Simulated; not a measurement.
From one set of inputs to another, one input at a time: X-ray photoelectron analysis of a thin oxide on a semiconductor: attenuation lengths, thickness, angle series and band offsets. Computed by a small Python program. Command: `OMP_NUM_THREADS=1 python calculate.py 3113772 3113773 out.jsonl xps ladder`. One thread of a shared host (Intel(R) Xeon(R) Processor @ 2.30GHz), about 0.01 s of CPU time with the checks.

The same element is seen in the oxide and in the substrate, at nearly the same kinetic energy; films are flat and uniform, and the work function is ignored.

The inputs printed are set A. Set A is modelled on SiO2 on 4H-SiC; the values taken over come from a set modelled on SiO2 on silicon. Inputs not listed in the table keep their values of set A, so the rows need not describe a real material.

Inputs (values chosen for the exercise, modelled on SiO2 on 4H-SiC):
```
quantity                                          value     unit
photon energy                                       650       eV
binding energy of the core level                  100.5       eV
oxide density                                      2.23   g/cm^3
oxide formula mass                                60.08    g/mol
valence electrons per oxide formula                  16        -
oxide gap                                          9.02       eV
substrate density                                  3.21   g/cm^3
substrate formula mass                             40.1    g/mol
valence electrons per substrate formula               8        -
substrate gap                                      3.26       eV
oxide thickness d                                   6.8       nm
emission angle from the normal                       15  degrees
attenuation length over inelastic mean free path   0.92        -
carbon overlayer                                  0.088       nm
```

Method:
- TPP-2M: lambda = E/(E_p^2 [b ln(c E) - C/E + D/E^2]) in angstrom, E_p = 28.8 sqrt(N_v rho/M), b = -0.10 + 0.944/sqrt(E_p^2 + E_g^2) + 0.069 rho^0.1, c = 0.191/sqrt(rho), U = N_v rho/M, C = 1.97 - 0.91 U, D = 53.4 - 20.8 U, with E = photon energy less binding energy in eV.
- Attenuation length L = factor x lambda.
- R_0 = (rho_o/M_o) L_o/((rho_s/M_s) L_s); peak ratio R = I_ox/I_sub = R_0 [exp(d/(L_o cos theta)) - 1]; hence d = L_o cos theta ln(1 + R/R_0). A carbon layer weakens both peaks alike, by exp(-d_C/(L_o cos theta)) if its L is taken equal to L_o. This R_0 leaves out intrinsic losses from the substrate peak, so calibrated values can be larger.

Each row keeps all changes above it:
```
input moved                                       from    to  ratio R  L in the oxide (nm)      R_0
set A                                                -     -   31.824               1.7764  0.61660
oxide gap (eV)                                    9.02  8.99   31.956               1.7740  0.61576
attenuation length over inelastic mean free path  0.92  0.89   36.618               1.7162  0.61576
emission angle from the normal (degrees)            15    30   59.149               1.7162  0.61576
oxide density (g/cm^3)                            2.23  2.17   56.439               1.7255  0.60245
oxide thickness d (nm)                             6.8   4.7   13.389               1.7255  0.60245
```

Which inputs carry the difference?

Ratio R goes from 31.8 to 13.4, a factor 0.421 in all. The largest single move comes from oxide thickness d (a factor 0.237), and emission angle from the normal works against it (a factor 1.62). L in the oxide goes from 1.78 to 1.73, a factor 0.9713 in all. The largest single move comes from attenuation length over inelastic mean free path (a factor 0.967), and oxide density works against it (a factor 1.005). R_0 goes from 0.617 to 0.602, a factor 0.9771 in all. The largest single move comes from oxide density (a factor 0.9784). The single moves hold for this order of the switches; the total does not depend on the order.

Extremes, crossings and ranges named in words are read from the listed rows.
